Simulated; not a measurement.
Low-temperature mobility of a two-dimensional electron gas with static screening. Changing the sheet density n_s. Computed by a small Python program. Command: `OMP_NUM_THREADS=1 python calculate.py 3018735 3018736 out.jsonl twodeg sweep`. One thread of a shared host (Intel(R) Xeon(R) Processor @ 2.30GHz), about 0.06 s of CPU time with the checks.

One subband is filled, the gas is degenerate and scatters at the Fermi circle; one permittivity serves on both sides of the interface. All formulas are in SI units, masses times m_0. Piezoelectric and polar phonons are left out, and n_s is taken as set by a gate, independent of N_i.

Inputs (values chosen for the exercise, modelled on a GaN heterojunction):
```
quantity                                        value    unit
in-plane mass m                                   0.2     m_0
mass across the layer m_z                       0.206     m_0
permittivity eps                                 9.55       -
valley degeneracy g_v                               1       -
depletion charge N_d                          2.2e+10  1/cm^2
roughness height Delta                           0.41      nm
correlation length Lambda                           8      nm
remote charge density N_i                     7.5e+11  1/cm^2
distance d of the charges from the interface      9.8      nm
density rho                                      6150  kg/m^3
sound velocity v_l                               7740     m/s
deformation potential D_A                         8.4      eV
temperature T                                      40       K
```

Wave function: ideal sheet. Roughness spectrum: Gaussian.

Constants: m_0 = 9.1093837015e-31 kg; e = 1.602176634e-19 C; eps_0 = 8.8541878128e-12 F/m; hbar = 1.054571817e-34 J s; k_B = 1.380649e-23 J/K.

Method:
- k_F = sqrt(2 pi n_s/g_v); E_F = hbar^2 k_F^2/(2 m); q_TF = g_v m e^2/(2 pi eps eps_0 hbar^2); Fang-Howard parameter b = [12 m_z e^2 (N_d + 11 n_s/32)/(eps eps_0 hbar^2)]^(1/3), mean depth 3/b; effective field F = e (N_d + n_s/2)/(eps eps_0).
- Form factors of a sheet of zero thickness: G(q) = 1, P(q) = exp(-q d). Dielectric function eps(q) = 1 + q_TF G(q)/q, with q = 2 k_F sin(theta/2).
- Roughness: <|U|^2> = (e F)^2 S(q), S = pi Delta^2 Lambda^2 exp(-q^2 Lambda^2/4).
- 1/tau_t = (m/(pi hbar^3)) int_0^pi (1 - cos theta) <|U|^2>/eps(q)^2 dtheta; the quantum rate 1/tau_q drops the factor (1 - cos theta); 200 Gauss-Legendre points in s with theta = pi s^2, s from 0 to 1; mu = e tau_t/m.
- Remote charges: <|U|^2> = N_i [e^2 P(q)/(2 eps eps_0 q)]^2.
- Unscreened deformation potential in equipartition: 1/tau = m D_A^2 k_B T I/(rho v_l^2 hbar^3), I = int |psi|^4 dz = 3 b/16 for the Fang-Howard function (used for both wave-function options); mu = e tau/m. Bloch-Grueneisen temperature T_BG = 2 hbar v_l k_F/k_B.
- At the Fermi circle the rates add, so 1/mu is the sum; sheet resistance 1/(n_s e mu); mean free path hbar k_F mu/e; the quantum time adds the rates 1/tau_q, with the isotropic acoustic rate e/(m mu).

One run for each value; columns: (1) sheet density n_s (1/cm^2); (2) mobility mu (cm^2/(V s)); (3) roughness mobility (cm^2/(V s)); (4) remote-charge mobility (cm^2/(V s)); (5) acoustic mobility (cm^2/(V s)); (6) Dingle ratio tau_t/tau_q:
```
(1)         (2)        (3)        (4)        (5)    (6)
5.10e+11  24540  1.481e+05  3.385e+04  2.247e+05  10.12
9.40e+11  36911  9.376e+04  9.039e+04  1.865e+05  11.53
1.70e+12  43775  8.345e+04  2.278e+05  1.545e+05  11.03
3.20e+12  42484  7.182e+04  5.986e+05  1.259e+05   9.91
5.90e+12  35594  5.643e+04  1.511e+06  1.030e+05  10.26
1.10e+13  28058  4.265e+04  3.862e+06  8.379e+04  14.10
2.00e+13  21841  3.213e+04  9.488e+06  6.871e+04  23.20
```

Over the rows, mobility mu (cm^2/(V s)) goes from 24500 through a maximum among these rows, 43800 at 1.70e12, to 21800; roughness mobility (cm^2/(V s)) falls from 148000 to 32100 (exponent d ln y / d ln x -0.75 between the first rows and -0.47 between the last); remote-charge mobility (cm^2/(V s)) rises from 33800 to 9.49e6 (exponent d ln y / d ln x 1.6 between the first rows and 1.5 between the last). At the high end the exponent of remote-charge mobility is 1.50, close to 1.5: the k_F^3 law of remote charges. The lowest separate mobility is remote charges from 5.10e11 to 9.40e11, roughness from 1.70e12 to 2.00e13 per cm^2: faster electrons are deflected less by charges, while the field that presses them against the interface grows with n_s. Left out: 1.50e11, 2.80e11 (the gas is not degenerate).

Caution (rows 5.10e11, 9.40e11): k_B T exceeds a quarter of E_F, so scattering at the Fermi circle alone and zero-temperature screening are rough. Caution (rows 9.40e11, 1.70e12): T is not well above T_BG, where phonon scattering freezes out faster than equipartition says; the acoustic mobility is a lower bound. Caution (rows 3.20e12, 5.90e12, 1.10e13, 2.00e13): T is below the Bloch-Grueneisen temperature T_BG, so equipartition fails: the acoustic mobility is only a lower bound and the acoustic share of 1/mu is overstated. Caution (rows 2.00e13): E_F exceeds 1.1 (hbar^2 e^2 F^2/2 m_z)^(1/3), of the order of the first subband spacing (1.75 times that in a triangular well, less with self-consistent band bending), so a second subband may fill.

Extremes, crossings and ranges named in words are read from the listed rows.
